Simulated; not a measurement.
Sublimation growth of silicon carbide: vapour species, transport through an inert gas, growth rate and heat balance. Changing the boule length. Computed by a small Python program. Command: `OMP_NUM_THREADS=1 python calculate.py 3120793 3120794 out.jsonl pvt sweep`. One thread of a shared host (Intel(R) Xeon(R) Processor @ 2.30GHz), about 0.01 s of CPU time with the checks.

One-dimensional transport from source to seed; both surfaces are in equilibrium with SiC and carbon. Silicon is in excess in the vapour, so the carbon flux sets the growth. Molar volume of SiC 12.47 cm^3/mol; masses 28.09, 68.18 and 52.11 g/mol for Si, Si2C and SiC2.

Inputs (values chosen for the exercise, of the order of those over SiC in contact with graphite):
```
quantity                             value      unit
A(Si)                                 12.8         -
B(Si)                                27490         K
A(Si2C)                              14.95         -
B(Si2C)                              34190         K
A(SiC2)                               15.1         -
B(SiC2)                              34060         K
seed temperature T                    2420         K
source less seed temperature           110         K
gap L                                 0.57        cm
inert gas pressure p                   210        Pa
diffusivity at 273 K and 1e5 Pa       0.15    cm^2/s
temperature exponent of D             1.72         -
sticking coefficient alpha            0.35         -
thermal conductivity of the crystal   0.24  W/(cm K)
heat released per mole of SiC          607    kJ/mol
```

Constants: k_B = 1.380649e-23 J/K; u = 1.6605390666e-27 kg; N_A = 6.02214076e+23 1/mol.

Method:
- log10(p_i/Pa) = A_i - B_i/T.
- D = D0 (T_m/273)^n (1e5/p) at the mean temperature T_m. Flux of species i: J_i = (p_source - p_seed)/(R_d + R_i), R_d = k_B T_m L/D, R_i = 2 sqrt(2 pi m_i k_B T_m)/alpha for the two surfaces. Growth rate = (J_Si2C + 2 J_SiC2) V_m/N_A.
- Excess silicon = (J_Si + 2 J_Si2C + J_SiC2)/(J_Si2C + 2 J_SiC2) - 1.
- The heat of growth q = rate x heat/V_m must flow back through the boule and raises its face by q h/k. With the back of the boule held at T, the face sits at T + x where x = q(T + x, dT - x) h/k; other heat flows are left out.

One run for each value:
```
boule length (cm)  rate with self-heating (mm/h)  rise of the face x (K)  loss of rate (%)
0.10                                      4.4807                   2.524             1.109
0.19                                      4.4351                   4.747             2.114
0.35                                      4.3534                   8.584             3.918
0.65                                      4.1988                  15.376             7.330
1.20                                      3.9162                  26.476            13.566
2.30                                      3.3874                  43.894            25.238
8.00                                      1.8015                  81.196            60.239
```

Give the missing row, boule length (cm) = 4.30.

Computed row:
```
boule length (cm)  rate with self-heating (mm/h)  rise of the face x (K)  loss of rate (%)
4.30                                      2.6313                  63.746            41.924
```

Interpolating between the two neighbouring rows (the first column on a logarithmic scale, the others too where they are positive) misses most in loss of rate (%), by 6.8 %. Over the rows, rate with self-heating (mm/h) falls from 4.48 to 1.80 (exponent d ln y / d ln x -0.016 between the first rows and -0.61 between the last); rise of the face x (K) rises from 2.52 to 81.2 (exponent d ln y / d ln x 0.98 between the first rows and 0.39 between the last); loss of rate (%) rises from 1.11 to 60.2 (exponent d ln y / d ln x 1.0 between the first rows and 0.58 between the last).

Caution (all rows): rates of several mm/h are above those at which good crystals are usually grown; heat removal and polytype stability then limit.
